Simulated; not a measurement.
Worked calculation: sublimation growth of silicon carbide: vapour species, transport through an inert gas, growth rate and heat balance. Computed by a small Python program that keeps every step. Command: `OMP_NUM_THREADS=1 python calculate.py 3120579 3120580 out.jsonl pvt walk`. One thread of a shared host (Intel(R) Xeon(R) Processor @ 2.30GHz), about 0.01 s of CPU time with the checks. Intermediate numbers are printed to about 6 digits and carried at full precision; extremes and crossings named in words are read from the listed rows.

One-dimensional transport from source to seed; both surfaces are in equilibrium with SiC and carbon. Silicon is in excess in the vapour, so the carbon flux sets the growth. Molar volume of SiC 12.47 cm^3/mol; masses 28.09, 68.18 and 52.11 g/mol for Si, Si2C and SiC2.

Inputs (values chosen for the exercise, of the order of those over SiC in contact with graphite):
```
quantity,value,unit
A(Si),12.83,-
B(Si),27520,K
A(Si2C),14.94,-
B(Si2C),34140,K
A(SiC2),15.14,-
B(SiC2),34130,K
seed temperature T,2320,K
source less seed temperature,31,K
gap L,1.1,cm
inert gas pressure p,420,Pa
diffusivity at 273 K and 1e5 Pa,0.086,cm^2/s
temperature exponent of D,1.81,-
sticking coefficient alpha,1,-
thermal conductivity of the crystal,0.28,W/(cm K)
heat released per mole of SiC,570,kJ/mol
boule length,2.6,cm
```

Constants: k_B = 1.380649e-23 J/K; u = 1.6605390666e-27 kg; N_A = 6.02214076e+23 1/mol.

## Vapour at seed and source

log10(p_i/Pa) = A_i - B_i/T. Si/C = (p_Si + 2 p_Si2C + p_SiC2)/(p_Si2C + 2 p_SiC2); the carbon carried is p_Si2C + 2 p_SiC2.

pressures at the seed (Pa): Si 9.28819, Si2C 1.67681, SiC2 2.68407

pressures at the source (Pa): Si 13.3151, Si2C 2.6213, SiC2 4.1954

Si/C in the vapour at the seed = 2.17544

total at the source = 20.1318 Pa

ratio of carbon carried, source over seed = 1.56313

Si is the main species at the seed.

## Transport and growth rate

D = D0 (T_m/273)^n (1e5/p) at the mean temperature T_m. Flux of species i: J_i = (p_source - p_seed)/(R_d + R_i), R_d = k_B T_m L/D, R_i = 2 sqrt(2 pi m_i k_B T_m)/alpha for the two surfaces. Growth rate = (J_Si2C + 2 J_SiC2) V_m/N_A. Excess silicon = (J_Si + 2 J_Si2C + J_SiC2)/(J_Si2C + 2 J_SiC2) - 1.

D = 996.695 cm^2/s

R_d/R_i for SiC2 = 13.4387

fluxes (1/(cm^2 s)): Si 1.07293e+17, Si2C 2.44590e+16, SiC2 3.95272e+16

growth rate = 0.0771640 mm/h

excess silicon per SiC grown = 0.890946

time for the boule at this rate = 336.945 h

Diffusion through the gas limits the rate. These fluxes carry 0.89 silicon atoms per SiC beyond what growth needs; they must escape or react with the walls, and the source is left rich in carbon.

## Self-heating of the growth face

The heat of growth q = rate x heat/V_m must flow back through the boule and raises its face by q h/k. With the back of the boule held at T, the face sits at T + x where x = q(T + x, dT - x) h/k; other heat flows are left out.

heat of growth at the first rate = 0.0979761 W/cm^2

rise of the face x = 0.888804 K

rate with self-heating = 0.0753850 mm/h

loss of rate = 2.30547 %

## Pressure as the throttle

The formulas are those given above.

Against the inert gas pressure:
```
p (Pa),D (cm^2/s),R_d/R_i for SiC2,rate (mm/h)
10,4.18612e+04,3.19969e-01,8.26263e-01
30,1.39537e+04,9.59906e-01,5.60531e-01
100,4.18612e+03,3.19969e+00,2.63820e-01
300,1.39537e+03,9.59906e+00,1.05029e-01
1000,4.18612e+02,3.19969e+01,3.38097e-02
3000,1.39537e+02,9.59906e+01,1.15101e-02
10000,4.18612e+01,3.19969e+02,3.47900e-03
30000,1.39537e+01,9.59906e+02,1.16216e-03
80000,5.23265e+00,2.55975e+03,4.36104e-04
```

The exponent d ln(rate)/d ln p is -0.35 between the first rows and -1.00 between the last; R_d equals R_i at p = 31 Pa. At 8e4 Pa the rate is 0.013 of that at 1000 Pa, which is why a high pressure can hold growth back during heat-up. Rows with p below a few times 20 Pa, the vapour pressure of the source, are outside the dilute model.

Checks made by the program: small-dT limit of the rate against the derivative of the pressures (relative difference 7e-06).
